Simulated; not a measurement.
## Image-sensor pixel with a pinned photodiode, signal and noise: effect of the temperature

A buried n layer between a heavily doped p+ surface layer and a p layer is emptied into a floating diffusion, read through a source follower with correlated double sampling (reset noise cancelled). One-dimensional abrupt junctions; no blooming, lag or crosstalk.

Nc and Nv are given at 273 K and scale as (T/273 K)^1.5; all else is fixed. With k = 1 + Nn/Np, the two depletion regions meet at depth x = a sqrt(k)/(1 + sqrt(k)) from the p+ side; pinning voltage Vp = q Nn x^2/(2 eps0 eps_r) - Vb. Electrons in the diode at zero bias: Nn A [a - x0 (1 + 1/sqrt(k))], x0 = sqrt(2 eps0 eps_r Vb/(q Nn)). Floating-diffusion limit Cf dV/q; full well FW is the smaller of the two; conversion gain CG = q As/Cf; read noise in electrons vn/CG. QE = (1 - Rf)[exp(-al x1) - exp(-al x2)]. ni = sqrt(Nc Nv) exp(-Eg/(2 Vt)), Eg in volts; dark rates ni Wd A/tg (generation) and Jd ni^2 A (diffusion). Signal S = QE Ph; variance = S + dark rate x ti + (vn/CG)^2 + (pr S)^2; SNR = 20 log10(S/noise); dynamic range 20 log10(FW/noise at S = 0).

Values chosen for this exercise; material values close to those of silicon: band gap Eg = 1.11 eV; relative permittivity of the semiconductor eps_r = 11.6; conduction-band density of states at the reference temperature Nc = 2.47e19 cm^-3; valence-band density of states at the reference temperature Nv = 2.32e19 cm^-3; photodiode area A = 0.72 um^2; doping of the buried n layer Nn = 7.3e16 cm^-3; thickness of that layer a = 340 nm; doping of the p layer below Np = 9.1e15 cm^-3; built-in voltage Vb = 0.8 V; floating-diffusion capacitance Cf = 1.2 fF; usable swing of the floating diffusion dV = 0.8 V; source-follower gain As = 0.92; read noise at the output vn = 120 uV; absorption coefficient (light near 750 nm) al = 0.127 1/um; optical loss before the silicon Rf = 0.15; dead layer x1 = 0.1 um; depth of collection x2 = 2.5 um; generation lifetime tg = 0.0068 s; depleted depth Wd = 1.3 um; diffusion dark flux per ni^2 Jd = 1.5e7 x 1e-20 cm^4/s; gain non-uniformity pr = 0.6 %; exposure ti = 1 ms; photons on the photodiode per exposure Ph = 66.

Constants: q = 1.602176634e-19 C, kB = 1.380649e-23 J/K, Vt = kB T/q, eps0 = 8.8541878128e-14 F/cm where lengths are in cm. Results are converted to the units shown.

The same in every row: Vp (V) = 2.9046; FW (electrons) = 5991.8; read noise (electrons) = 0.97693; QE = 0.22050.

Effect of the temperature:
```
T (K)	dark rate (electrons/s)	SNR (dB)	dynamic range (dB)
253	0.025900	11.352	75.754
268	0.11799	11.352	75.753
283	0.46638	11.351	75.752
298	1.6804	11.351	75.746
313	5.9341	11.350	75.727
328	22.324	11.345	75.654
343	92.684	11.326	75.351
358	406.20	11.239	74.214
```

What does the table show?

As T goes from 253 to 358 K, the SNR falls from 11.4 to 11.2 dB and the dynamic range falls from 75.8 to 74.2 dB. The dark rate rises from 0.0259 to 406 electrons/s; it doubles every 6.9 K between the first two rows and every 7.0 K between the last two. In every row Vp passes 2 V, too high to empty the diode fully into a floating diffusion at usual supplies.

A small program, `OMP_NUM_THREADS=1 python calculate.py 2630047 2630048 out.jsonl`; Intel Xeon 2.30GHz, shared host, one thread, about 0.01 s.
